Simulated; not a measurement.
# Inputs raised by 10 %, one at a time

Model: liquidus of a compound AB in a simple-solution melt, liquid-phase epitaxy and vapour pressures. Computed by a small Python program. Command: `OMP_NUM_THREADS=1 python calculate.py 3015074 3015075 out.jsonl liq35 sens`. One thread of a shared host (Intel(R) Xeon(R) Processor @ 2.30GHz), about 0.01 s of CPU time with the checks.

x is the atom fraction of B in the melt. The melt is a simple solution: R T ln gamma_B = W (1 - x)^2, R T ln gamma_A = W x^2, W = a + b T. The solid AB is stoichiometric.

Inputs (values chosen for the exercise, modelled on GaP for the melt):
```
quantity                        value       unit
melting point T_F                1740          K
entropy of fusion S_F            68.5  J/(mol K)
interaction a                    11.6     kJ/mol
interaction slope b             -20.3  J/(mol K)
saturation temperature T         1053          K
step dT                           3.2          K
cooling rate c                    0.2      K/min
growth time t                     8.9        min
diffusivity in the melt D     3.5e-05     cm^2/s
molar volume of the melt V_L     12.3   cm^3/mol
lattice constant a0             5.451   angstrom
melt depth w                      9.7         mm
```

Growth programme: supercooling (step, then ramp).

Constants: R = 8.314462618 J/(mol K); N_A = 6.02214076e+23 1/mol; k_B = 8.617333262e-05 eV/K.

Method:
- Liquidus (Vieland): f(x) = R T ln[4 x (1 - x)] + 2 W (1/2 - x)^2 + S_F (T_F - T) = 0.
- Newton steps with f' = (1 - 2x)[R T/(x (1 - x)) - 2 W], from the dilute estimate x = (1/4) exp[-(S_F (T_F - T) + W/2)/(R T)]; stop below 1e-13; f under 1e-6 shown as 0.
- dx/dT = -(df/dT)/f', df/dT = R ln[4 x (1 - x)] + 2 b (1/2 - x)^2 - S_F, f' = (1 - 2x)[R T/(x (1 - x)) - 2 W]. Concentrations: C_L = x N_A/V_L in the melt, C_S = 4/a0^3 in the solid; m = dT/dC_L.
- Semi-infinite melt (Hsieh): step d = 2 dT sqrt(D t/pi)/(C_S m); ramp d = (4/3) c sqrt(D/pi) t^(3/2)/(C_S m); supercooling is their sum. A melt of depth w can give at most w (undercooling)/(C_S m).

Runs; columns: (1) input moved; (2) from; (3) to; (4) solubility x; (5) dx/dT (1/K); (6) thickness d (micrometre); (7) apparent heat of solution k_B T^2 d ln x/dT (eV):
```
(1)                                          (2)       (3)        (4)         (5)     (6)     (7)
base run                                       -         -  0.0020182  2.7284e-05  0.3660  1.2918
entropy of fusion S_F (J/(mol K))           68.5     75.35  0.0011802  1.7498e-05  0.2348  1.4166
saturation temperature T (K)                1053    1158.3  0.0073292  8.1160e-05  1.0888  1.2803
step dT (K)                                  3.2      3.52  0.0020182  2.7284e-05  0.3927  1.2918
growth time t (min)                          8.9      9.79  0.0020182  2.7284e-05  0.3943  1.2918
diffusivity in the melt D (cm^2/s)       3.5e-05  3.85e-05  0.0020182  2.7284e-05  0.3839  1.2918
molar volume of the melt V_L (cm^3/mol)     12.3     13.53  0.0020182  2.7284e-05  0.3328  1.2918
```

Exponents ln(y'/y) / ln(x'/x):
```
input                         solubility x   dx/dT  thickness d  apparent heat of solution k_B T^2 d ln x/dT
entropy of fusion S_F               -5.629  -4.661       -4.661                                        0.968
saturation temperature T            13.531  11.437       11.437                                       -0.094
step dT                              0.000   0.000        0.739                                        0.000
growth time t                        0.000   0.000        0.780                                        0.000
diffusivity in the melt D            0.000   0.000        0.500                                        0.000
molar volume of the melt V_L         0.000   0.000       -1.000                                        0.000
```

Among the inputs moved here: solubility x answers most in size to saturation temperature T (exponent +13.531), next to entropy of fusion S_F (-5.629); its exponent is below 0.0005 for step dT, growth time t, diffusivity in the melt D, molar volume of the melt V_L. dx/dT answers most in size to saturation temperature T (exponent +11.437), next to entropy of fusion S_F (-4.661); its exponent is below 0.0005 for step dT, growth time t, diffusivity in the melt D, molar volume of the melt V_L. thickness d answers most in size to saturation temperature T (exponent +11.437), next to entropy of fusion S_F (-4.661). Its exponent +0.500 in diffusivity in the melt D: diffusion-limited supply. Apparent heat of solution k_B T^2 d ln x/dT answers most in size to entropy of fusion S_F (exponent +0.968), next to saturation temperature T (-0.094); its exponent is below 0.0005 for step dT, growth time t, diffusivity in the melt D, molar volume of the melt V_L.
